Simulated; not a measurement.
# From equilibrium yield back to HCl per H2 in the feed y_h

Model: gas equilibrium in the Si-H-Cl system over solid silicon: deposition, etching and selectivity. Computed by a small Python program. Command: `OMP_NUM_THREADS=1 python calculate.py 3017883 3017884 out.jsonl sicl inv`. One thread of a shared host (Intel(R) Xeon(R) Processor @ 2.30GHz), about 0.6 s of CPU time with the checks.

Ideal gas over pure silicon; species H2, HCl, SiCl4, SiHCl3, SiH2Cl2, SiCl2; Cl2 and SiH4 are negligible. Pressures in bar.

Inputs (values chosen for the exercise, modelled on the Si-H-Cl system):
```
quantity                        value  unit
temperature T                    1050     K
pressure p                        0.3   bar
source per H2 in the feed y_s  0.0027     -
start: log10 p(HCl)/bar            -2     -
largest number of steps            60     -
```

Silicon source: SiH2Cl2.

dH of formation from Si, H2, Cl2 (kJ/mol): HCl -94.98, SiCl4 -662.6, SiHCl3 -499.1, SiH2Cl2 -323.5, SiCl2 -170.1

dS of formation (J/(mol K)): HCl 5.86, SiCl4 -125, SiHCl3 -102, SiH2Cl2 -91.2, SiCl2 35

Constants: R = 8.314462618 J/(mol K).

Method:
- Per H2: Cl = 2 y_s + y_h, H = 2 + 2 y_s + y_h, Si = y_s. Cl/H is conserved; Si/Cl is not.
- K_i = exp[-(dH_i - T dS_i)/(R T)]. Eliminating Cl2 with HCl, a species SiH_a Cl_c has p = K_i K_HCl^(-c) p(HCl)^c p(H2)^((a - c)/2) =: Q_i p(HCl)^c p(H2)^((a - c)/2).
- Two unknowns: for a trial p(HCl), p(H2) follows from the sum of pressures = p; the residual is r = log10[(sum c p)/(2 p(H2) + sum a p)] - log10(Cl/H), the sums running over all species with c chlorine and a hydrogen atoms, HCl included.
- Newton steps in log10 p(HCl) with a backward difference of 1e-6; where no p(H2) fits (a dash) the trial is lowered by 0.5 and later steps stay below it, by halving; the larger root for p(H2) is taken; stop at |r| < 1e-10.
- (Si/Cl) in equilibrium = sum of silicon species/(sum c p). Yield = 1 - (Si/Cl)eq/(Si/Cl)feed: positive for deposition, negative for etching. The feed is at the boundary when y_s/(Cl per H2) equals the equilibrium ratio.

Task: A run gave the result below. Find the HCl per H2 in the feed y_h, known to lie between 0.014 and 0.043.

equilibrium yield = -1.568086

Result:

Each step takes the trial c = (a f_b - b f_a)/(f_b - f_a), f being the result less the target and a, b, c the logarithms of the listed values; c replaces end b, the old b replaces a if the sign of f changed, and otherwise f_a is halved.

Scan of the range:
```
HCl per H2 in the feed y_h  equilibrium yield
0.0140                               -0.44592
0.0169                               -0.72386
0.0204                               -1.06298
0.0245                               -1.46393
0.0296                               -1.96655
0.0357                               -2.57163
0.0430                               -3.29945
```

False position (Illinois rule, in the logarithm of the input) inside the bracket:
```
step      end a      end b      trial  equilibrium yield
1     0.0245000  0.0296000  0.0254792           -1.56014
2     0.0296000  0.0254792  0.0255540           -1.56749
3     0.0296000  0.0255540  0.0255651           -1.56859
4     0.0255540  0.0255651  0.0255600           -1.56809
5     0.0255651  0.0255600  0.0255600           -1.56809
```

Equilibrium yield falls at every point of a 13-point scan of the range (every second point is shown), so one value fits; it is bracketed by 0.0245 and 0.0296. Answer: HCl per H2 in the feed y_h = 0.02556.

Caution: at this temperature surface kinetics limit the rate, and the equilibrium yield only bounds the size of the real one.
